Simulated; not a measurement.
From E_F above the band edge back to donor density N_D: heavy doping: band filling, gap narrowing, band tails and the effective intrinsic density. Computed by a small Python program. Command: `OMP_NUM_THREADS=1 python calculate.py 3025468 3025469 out.jsonl gapnarrow inv`. One thread of a shared host (Intel(R) Xeon(R) Processor @ 2.30GHz), about 0.06 s of CPU time with the checks.

An n-type crystal above its Mott density, with all dopants ionised: n = N_D - N_A, ionised centres N_I = N_D + N_A. Valleys are taken as spherical with mass m_e.

Inputs (values chosen for the exercise, modelled on 4H-SiC):
```
quantity,value,unit
gap E_g,3.22,eV
electron mass m_e,0.397,m_0
valleys M_c,3,-
dielectric constant eps,9.47,-
compensation ratio N_A/N_D,0,-
temperature T,150,K
```

Conduction band: parabolic.

Constants: a_0 = 0.529177210903 angstrom; Ry = 13.605693123 eV; k_B = 8.617333262e-05 eV/K; hbar^2/(2 m_0) = 3.80998212 eV angstrom^2.

Method:
- n = N_D (1 - ratio); Ry* = Ry m_e/eps^2, a* = a_0 eps/m_e; r_s = (3/(4 pi n))^(1/3)/a*; k_F = (3 pi^2 n/M_c)^(1/3); Mott density (0.26/a*)^3.
- n = M_c (1/(2 pi^2)) (m_e/(hbar^2/2m_0))^(3/2) int sqrt(E) f dE, f = 1/(1 + exp((E - E_F)/k_B T)); trapezoid rule in t = sqrt(E/k_B T), step 0.02 up to 12; E_F by bisection from the band edge.
- At T = 0, E_F = (hbar^2/2m_0) k_F^2/m_e; dn/dE_F uses f (1 - f)/k_B T in place of f.

Problem. A run gave the result below. Find the donor density N_D, known to lie between 1.1e+20 and 1.9e+20 cm^-3.

E_F above the band edge = 109.1185 meV

Solution.

Each step takes the trial c = (a f_b - b f_a)/(f_b - f_a), f being the result less the target and a, b, c the logarithms of the listed values; c replaces end b, the old b replaces a if the sign of f changed, and otherwise f_a is halved.

Scan of the range:
```
donor density N_D (cm^-3),E_F above the band edge (meV)
1.10e+20,99.980
1.20e+20,106.118
1.32e+20,113.250
1.45e+20,120.725
1.58e+20,127.971
1.73e+20,136.081
1.90e+20,144.984
```

False position (Illinois rule, in the logarithm of the input) inside the bracket:
```
step,end a,end b,trial,E_F above the band edge (meV)
1,1.20000e+20,1.32000e+20,1.24910e+20,109.065
2,1.32000e+20,1.24910e+20,1.24998e+20,109.118
3,1.32000e+20,1.24998e+20,1.25001e+20,109.119
4,1.24998e+20,1.25001e+20,1.25000e+20,109.118
```

E_F above the band edge rises at every point of a 13-point scan of the range (every second point is shown), so one value fits; it is bracketed by 1.20e20 and 1.32e20. Answer: donor density N_D = 1.250e20 cm^-3.
